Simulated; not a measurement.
# Ellingham lines: oxide stability, oxygen pressures, gas ratios and reactions at interfaces, step by step

A worked calculation. Computed by a small Python program that keeps every step. Command: `OMP_NUM_THREADS=1 python calculate.py 3000895 3000896 out.jsonl elling walk`. One thread of a shared host (Intel(R) Xeon(R) Processor @ 2.30GHz), about 0.01 s of CPU time with the checks. Intermediate numbers are printed to about 6 digits and carried at full precision; extremes and crossings named in words are read from the listed rows.

dG = dH - T dS with constant dH and dS, pure solids at unit activity unless said otherwise, pressures in bar. The gas reaction is 2 CO + O2 -> 2 CO2. Melting, changes of phase, lower oxides and carbides, which would bend or add lines, are left out.

Inputs (values chosen for the exercise, modelled on Cu2O (oxide 1) and SiO2 (oxide 2)):
```
quantity                                      value       unit
dH of oxide 1                                -338.6  kJ/mol O2
dS of oxide 1                                  -140  J/(mol K)
dH of oxide 2                                -914.4  kJ/mol O2
dS of oxide 2                                  -179  J/(mol K)
dH of the gas reaction                         -565  kJ/mol O2
dS of the gas reaction                         -174  J/(mol K)
metal atoms per O2 in oxide 1, n                  4          -
activity of metal 1 in an alloy              0.0063          -
temperature T                                  1350          K
gas ratio supplied, reducing over oxidising      34          -
dH of 2 C + O2 -> 2 CO                         -223  kJ/mol O2
dS of 2 C + O2 -> 2 CO                          175  J/(mol K)
```

Reactions per mole of O2: 4 Cu + O2 -> oxide 1; Si + O2 -> oxide 2. Gas buffer: CO/CO2.

Constants: R = 8.314462618 J/(mol K).

## Free energies and dissociation pressures

dG = dH - T dS; metal and oxide coexist at log10 p(O2) = dG/(R T ln 10).

dG of oxide 1 = -149.6 kJ/mol O2

dG of oxide 2 = -672.75 kJ/mol O2

log10 p(O2) of oxide 1 = -5.78826

log10 p(O2) of oxide 2 = -26.0298

Oxide 2 lies lower, so its metal takes oxygen from the other oxide.

## Displacement at an interface

Metal 2 + oxide 1 -> metal 1 + oxide 2 has dG_x = dG_2 - dG_1 per mole of O2 moved. With metal 1 dissolved at activity a the reaction gains n R T ln a; it is at equilibrium for log10 a* = -dG_x/(n R T ln 10). The lines cross at T_x = (dH_2 - dH_1)/(dS_2 - dS_1).

dG_x, pure metals = -523.15 kJ/mol O2

dG_x at the activity a = -750.658 kJ/mol O2

log10 a* = 5.06037

Crossing temperature T_x: none between 300 and 2500 K

Metal 2 reduces oxide 1 at any activity of metal 1 up to 1, since a* is not below 1: an interlayer of oxide 2 grows. Compounds of the two metals and mixed oxides are left out and can change the verdict.

## The gas buffer

log10 p(O2) of the gas = dG_gas/(R T ln 10) - 2 log10(ratio); an oxide is in equilibrium with the ratio log10 r* = (dG_gas - dG_oxide)/(2 R T ln 10).

dG of the gas reaction = -330.1 kJ/mol O2

log10 p(O2) of the gas = -15.8350

log10 r* of oxide 1 = -3.49191

log10 r* of oxide 2 = 6.62883

The gas oxidises metal 2 and keeps metal 1 clean: selective oxidation. The window for selective oxidation is 10.12 decades of the ratio wide.

## Temperature at which the supplied gas reduces oxide 1; reduction by carbon

With r* the gas ratio in equilibrium with oxide 1 (a higher ratio reduces it), r* = ratio at T_r = (dH_gas - dH_1)/(dS_gas - dS_1 + 2 R ln ratio), given only if between 300 and 2500 K. Carbon reduces oxide 1 at 1 bar of CO above T_C = (dH_C - dH_1)/(dS_C - dS_1); log10 p(CO) at T = (dG_1 - dG_C)/(2 R T ln 10).

T_r: none between 300 and 2500 K

T_C = 366.984 K

log10 p(CO) = 5.99042

The CO line falls with T because the reaction makes gas, while oxide lines rise, so they cross. Pumping CO down to 1e-6 bar lowers T_C to 212 K, where kinetics, not equilibrium, decide.

## The diagram

dG = dH - T dS for each reaction; the gas line is dG_gas - 2 R T ln(ratio), that is R T ln p(O2) of the supplied gas; the ratio in equilibrium with an oxide is log10 r* = (dG_gas - dG_oxide)/(2 R T ln 10).

Lines (kJ/mol O2):
```
T (K)  oxide 1  oxide 2  supplied gas  log10 r* 1  log10 r* 2
500     -268.6  -824.90      -507.320    -10.9377     18.1198
650     -247.6  -798.05      -490.016     -8.2087     13.9082
800     -226.6  -771.20      -472.712     -6.5031     11.2759
950     -205.6  -744.35      -455.408     -5.3361      9.4749
1100    -184.6  -717.50      -438.104     -4.4873      8.1651
1250    -163.6  -690.65      -420.799     -3.8423      7.1696
1400    -142.6  -663.80      -403.495     -3.3355      6.3874
1600    -114.6  -628.00      -380.423     -2.8076      5.5727
```

Oxide 1 is reduced in the supplied gas at all these T. Oxide 2 is stable in the supplied gas at all these T. The gap of log10 r* between the oxides goes from 29.1 to 8.4 decades: it is the difference in dG over 2 R T ln 10. Caution: where the gas line lies below dH_C - T dS_C, the line of 2 C + O2 -> 2 CO, as it does in the colder rows at least, a gas at 1 bar of CO would drop soot.

Checks made by the program: the equilibrium ratio against the equilibrium constant of the reduction (relative difference below 1e-10).
